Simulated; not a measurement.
Worked calculation: silicon, its oxide and volatile SiO: active and passive oxidation, oxide removal in vacuum and hydrogen. Computed by a small Python program that keeps every step. Command: `OMP_NUM_THREADS=1 python calculate.py 3029122 3029123 out.jsonl sioeq walk`. One thread of a shared host (Intel(R) Xeon(R) Processor @ 2.30GHz), about 0.01 s of CPU time with the checks. Intermediate numbers are printed to about 6 digits and carried at full precision; extremes and crossings named in words are read from the listed rows.

Ideal gases, pure solids, standard pressure 1e5 Pa; N_Si = 49.9 atoms/nm^3, N_ox = 22.1 SiO2/nm^3, masses SiO 44.085 u and O2 31.998 u.

Inputs (values chosen for the exercise, modelled on the Si-O-H system):

| quantity | value | unit |
|---|---|---|
| dH of Si + SiO2 -> 2 SiO(g) | 693.5 | kJ/mol |
| dS of Si + SiO2 -> 2 SiO(g) | 339 | J/(mol K) |
| temperature T | 1140 | K |
| total pressure p | 1 | Pa |
| oxidant fraction y | 2900 | ppm |
| sticking coefficient s | 0.062 | - |
| oxide thickness d | 0.71 | nm |
| evaporation coefficient alpha of SiO | 0.071 | - |

Ambient: O2 at low pressure (molecular flow).

Constants: R = 8.314462618 J/(mol K); u = 1.6605390666e-27 kg; k_B = 1.380649e-23 J/K; e = 1.602176634e-19 C; N_A = 6.02214076e+23 1/mol.

## SiO pressure over Si and SiO2

At the Si/SiO2 contact p_eq(SiO) = 1e5 Pa x exp[-(dH - T dS)/(2 R T)]. Free evaporation: flux = alpha p_eq/sqrt(2 pi M k_B T); two SiO remove one SiO2, so the oxide thins at flux/(2 N_ox).

p_eq(SiO) = 0.00924427 Pa

evaporation flux = 7.71395 1/(nm^2 s)

thinning rate = 0.174524 nm/s

time to remove the oxide in vacuum = 4.06821 s

p_eq rises a decade for each 72 K. Caution: real oxides go by voids that nucleate and spread, which takes longer than uniform thinning.

## Active or passive

At the Si/SiO2 contact p_eq(SiO) = 1e5 Pa x exp[-(dH - T dS)/(2 R T)]. Molecular flow: each O2 that sticks makes two SiO. The surface stays bare (active) while 2 s p_ox/sqrt(M_O2) < alpha p_eq/sqrt(M_SiO), so p_c = alpha p_eq sqrt(M_O2/M_SiO)/(2 s). Etch rate when active = 2 s x flux of O2/N_Si. p_ox = y p.

oxidant pressure p_ox = 0.0029 Pa

critical pressure p_c = 0.00450947 Pa

p_ox/p_c = 0.643092

etch rate at min(p_ox, p_c) = 5.96486 nm/min

temperature above which the surface stays bare = 1126.41 K

Active: the surface is free of oxide and is etched in step with the oxidant pressure. Caution: near the boundary oxide covers the surface in patches, and roughening and pitting are worst.

## Removing the oxide in this ambient

The net loss of SiO is the evaporation flux alpha p_eq/sqrt(2 pi M k_B T) times (1 - p_ox/p_c); time = 2 N_ox d/flux; none if the net flux is not positive (shown as 0).

net flux of SiO = 2.75317 1/(nm^2 s)

bake time = 11.3985 s

The bake takes 2.8 times as long as in vacuum.

## The boundary against temperature

The formulas are those given above.

Boundary:

| T (K) | p_eq(SiO) (Pa) | p_c (Pa) | largest etch rate, at p_ox = p_c (nm/min) | state at p_ox |
|---|---|---|---|---|
| 973 | 1.73379e-05 | 8.45764e-06 | 1.88299e-02 | passive |
| 1048 | 3.72519e-04 | 1.81719e-04 | 3.89830e-01 | passive |
| 1123 | 5.31329e-03 | 2.59189e-03 | 5.37132e+00 | passive |
| 1198 | 5.43327e-02 | 2.65042e-02 | 5.31790e+01 | active |
| 1273 | 4.22459e-01 | 2.06080e-01 | 4.01123e+02 | active |
| 1348 | 2.61451e+00 | 1.27539e+00 | 2.41242e+03 | active |
| 1423 | 1.33522e+01 | 6.51338e+00 | 1.19911e+04 | active |
| 1498 | 5.79170e+01 | 2.82526e+01 | 5.06941e+04 | active |

From 973 to 1498 K the tolerated oxidant rises by 6.5 decades, with the slope dH/2 = 3.59 eV. The given ambient is active in 5 of the eight rows. At 973 K a bare surface needs under 8.5e-6 Pa of oxidant, which is why cool epitaxy needs ultraclean gas, low pressure or high vacuum. Caution: above about 1 Pa the flow is no longer molecular, so the hottest rows are out of range.

Checks made by the program: van 't Hoff slope (relative difference below 1e-10).
